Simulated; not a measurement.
Scattering rates of a carrier in a spherical band by Fermi's golden rule. From one set of inputs to another, one input at a time. Computed by a small Python program. Command: `OMP_NUM_THREADS=1 python calculate.py 3023016 3023017 out.jsonl scatter ladder`. One thread of a shared host (Intel(R) Xeon(R) Processor @ 2.30GHz), about 0.02 s of CPU time with the checks.

For isotropic or elastic processes the rate listed is the momentum relaxation rate; for polar optical scattering the out-scattering rate W and the momentum rate W (1 - (k'/k) <cos>) differ. Transfer to upper valleys is left out, so total rates above their minima (about 0.3 eV in GaAs) are too low.

The inputs printed are set A. Set A is modelled on ZnO; the values taken over come from a set modelled on InAs. Inputs not listed in the table keep their values of set A, so the rows need not describe a real material.

Inputs (values chosen for the exercise, modelled on ZnO):

| quantity | value | unit |
|---|---|---|
| effective mass m | 0.279 | m_0 |
| non-parabolicity alpha | 0.15 | 1/eV |
| static permittivity eps_s | 8.1 | - |
| high-frequency permittivity eps_inf | 3.7 | - |
| density rho | 5610 | kg/m^3 |
| sound velocity v_l | 6450 | m/s |
| acoustic deformation potential D_A | 8.1 | eV |
| optical phonon energy hbar w | 73.2 | meV |
| piezoelectric coupling K | 0.19 | - |
| ionised impurity density N_I | 2.5e+17 | 1/cm^3 |
| temperature T | 150 | K |
| carrier energy E | 110 | meV |
| alloy fraction x | 0.15 | - |
| alloy potential U | 0.36 | eV |
| equivalent cubic lattice constant a | 4.6 | angstrom |

Crystal: polar. Band: Kane. Impurity formula: Conwell-Weisskopf. Further scattering: alloy.

Constants: eps_0 = 8.8541878128e-12 F/m; e = 1.602176634e-19 C; m_0 = 9.1093837015e-31 kg; hbar = 1.054571817e-34 J s; k_B = 1.380649e-23 J/K; k_B = 8.617333262e-05 eV/K; hbar = 6.582119569e-16 eV s.

Method:
- Kane band: hbar^2 k^2/(2 m) = E (1 + alpha E), speed v = hbar k/(m (1 + 2 alpha E)), states per spin, volume and energy g(E) = m k (1 + 2 alpha E)/(2 pi^2 hbar^2); overlap factors are set to 1. Masses are multiplied by m_0 and all formulas are in SI units.
- Singly charged impurities, momentum relaxation: 1/tau = N_I e^4 m (1 + 2 alpha E) Phi/(8 pi (eps_s eps_0)^2 hbar^3 k^3), with alpha = 0 for a parabolic band.
- Conwell-Weisskopf: Phi = ln(1 + y^2), y = 4 pi eps_s eps_0 E N_I^(-1/3)/e^2 (largest impact parameter N_I^(-1/3)/2).
- Phonon occupation N_q = 1/(exp(hbar w/(k_B T)) - 1).
- Acoustic deformation potential (elastic, equipartition, absorption and emission together): 1/tau = 2 pi k_B T D_A^2 g(E)/(hbar rho v_l^2).
- Polar optical, unscreened: W = e^2 w (1/eps_inf - 1/eps_s) m (1 + 2 alpha E') ln|(k + k')/(k - k')| / (4 pi eps_0 hbar^2 k), times N_q for absorption (E' = E + hbar w) and N_q + 1 for emission (E' = E - hbar w > 0), with alpha = 0 for a parabolic band; mean cosine of the angle <cos> = (k^2 + k'^2)/(2 k k') - 1/ln|(k + k')/(k - k')|.
- Momentum rate of a polar process: W (1 - (k'/k) <cos>).
- Piezoelectric (elastic, unscreened, momentum relaxation): 1/tau = e^2 K^2 k_B T m (1 + 2 alpha E)/(2 pi eps_s eps_0 hbar^3 k), with alpha = 0 for a parabolic band.
- Alloy disorder: 1/tau = (2 pi/hbar) Omega x (1 - x) U^2 g(E), Omega = a^3/4 (other conventions for Omega rescale U).
- Rates add: 1/tau_m is the sum, and the mean free path is v tau_m.

Each row keeps all changes above it:

| input moved | from | to | ionised-impurity rate (1/s) | momentum relaxation time tau_m (fs) | mean free path (nm) |
|---|---|---|---|---|---|
| set A | - | - | 1.7632e+12 | 9.756 | 3.546 |
| acoustic deformation potential D_A (eV) | 8.1 | 5.7 | 1.7632e+12 | 9.803 | 3.563 |
| alloy potential U (eV) | 0.36 | 1.4 | 1.7632e+12 | 8.976 | 3.262 |
| temperature T (K) | 150 | 300 | 1.7632e+12 | 8.179 | 2.973 |
| non-parabolicity alpha (1/eV) | 0.15 | 2.3 | 1.8783e+12 | 7.649 | 2.117 |
| optical phonon energy hbar w (meV) | 73.2 | 29.7 | 1.8783e+12 | 8.000 | 2.214 |
| carrier energy E (meV) | 110 | 21 | 7.0537e+12 | 25.037 | 3.804 |
| effective mass m (m_0) | 0.279 | 0.0227 | 2.4729e+13 | 30.535 | 16.263 |

Which inputs carry the difference?

Ionised-impurity rate goes from 1.76e12 to 2.47e13, a factor 14.0 in all. The largest single move comes from carrier energy E (a factor 3.76). Momentum relaxation time tau_m goes from 9.76 to 30.5, a factor 3.13 in all. The largest single move comes from carrier energy E (a factor 3.13). Mean free path goes from 3.55 to 16.3, a factor 4.59 in all. The largest single move comes from effective mass m (a factor 4.28), and non-parabolicity alpha works against it (a factor 0.712). The single moves hold for this order of the switches; the total does not depend on the order.

Caution (all rows): hbar/tau is more than half the carrier energy, so the golden rule and a sharp energy lose their meaning.

Extremes, crossings and ranges named in words are read from the listed rows.
